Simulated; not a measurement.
Schottky barriers and band offsets from neutrality levels, step by step. Values are carried at full precision from step to step, so a last printed digit may differ when a step is redone from the rounded ones.

Pinning factor S = 1/(1 + 0.1 (eps - 1)^2); depth of the neutrality level below vacuum PhiN = chi + Eg - EN. Barrier for electrons phi_n = S (WM - PhiN) + (PhiN - chi), for holes phi_p = Eg - phi_n; effective work function PhiN + S (WM - PhiN).

Constants: e^2/(4 pi eps0) = 14.39964547 eV angstrom.

Parameters, chosen for this exercise:
- Eg1 = 3.44 eV (gap of material 1, near GaN)
- chi1 = 3.34 eV (its electron affinity)
- eps1 = 5.36 (its optical dielectric constant)
- EN1 = 2.34 eV (its neutrality level above the valence top)
- WM = 4.34 eV (work function of a metal)
- Eg2 = 5.69 eV (gap of material 2, near HfO2)
- chi2 = 2.41 eV (its electron affinity)
- eps2 = 3.87 (its optical dielectric constant)
- EN2 = 3.69 eV (its neutrality level above the valence top)
- dl = 2.6 angstrom (width of the interface dipole layer)
- ei = 1 (its dielectric constant)

## Barrier of a metal contact

Compare with the Schottky-Mott value WM - chi (S = 1) and full pinning (S = 0).

S = 0.3447
PhiN = 4.440 eV
phi_n = 1.066 eV
phi_p = 2.374 eV
phi_n for S = 1 and S = 0 (eV): [1.000, 1.100]

The barrier lies 34 % of the way from the pinned to the Schottky-Mott value.

## Band offsets of two materials

Offset of the conduction edges, dEc = Ec(2) - Ec(1) = (chi1 - PhiN1) - (chi2 - PhiN2) + S (PhiN1 - PhiN2), PhiN = chi + Eg - EN, S = 1/(1 + 0.1 (eps - 1)^2) of the material with the wider gap; dEv = Ev(1) - Ev(2) = Eg2 - Eg1 - dEc.

Compare with the affinity rule (S = 1) and aligned neutrality levels (S = 0).

PhiN1, PhiN2 (eV): [4.440, 4.410]

S = 0.5483
dEc = 0.916 eV
dEv = 1.334 eV
dEc for S = 1 and S = 0 (eV): [0.930, 0.900]

As a gate insulator on material 1, material 2 should offer 1 eV at each edge; it fails at the conduction edge (smaller barrier 0.92 eV, for electrons).

## The density of gap states that S implies

S and PhiN are those of material 1, from the metal contact. In the picture of a dipole layer, S = 1/(1 + 4 pi (e^2/4 pi eps0) D dl/ei) with D states per area and energy. The charge in the gap states is D (WM - PhiN) S electrons missing per area, and the dipole step is (1 - S)(WM - PhiN). 1 angstrom^-2 = 1e16 cm^-2.

D = 4.041e+13 1/(cm^2 eV)
electrons missing from the gap states (negative: in excess) = -1.39e+12 cm^-2
dipole step = -0.066 eV

A surface holds about 1e15 atoms per cm^2, so 0.1 % of an electron per atom makes this step.

## Checks

- Offset for S = 1 against the difference of the affinities (eV): both 0.930.

Run: a small program, `OMP_NUM_THREADS=1 python calculate.py 1851168 1851169 out.jsonl`; Intel(R) Xeon(R) Processor @ 2.30GHz, one thread, shared host; about 0.01 s of CPU time with all checks.
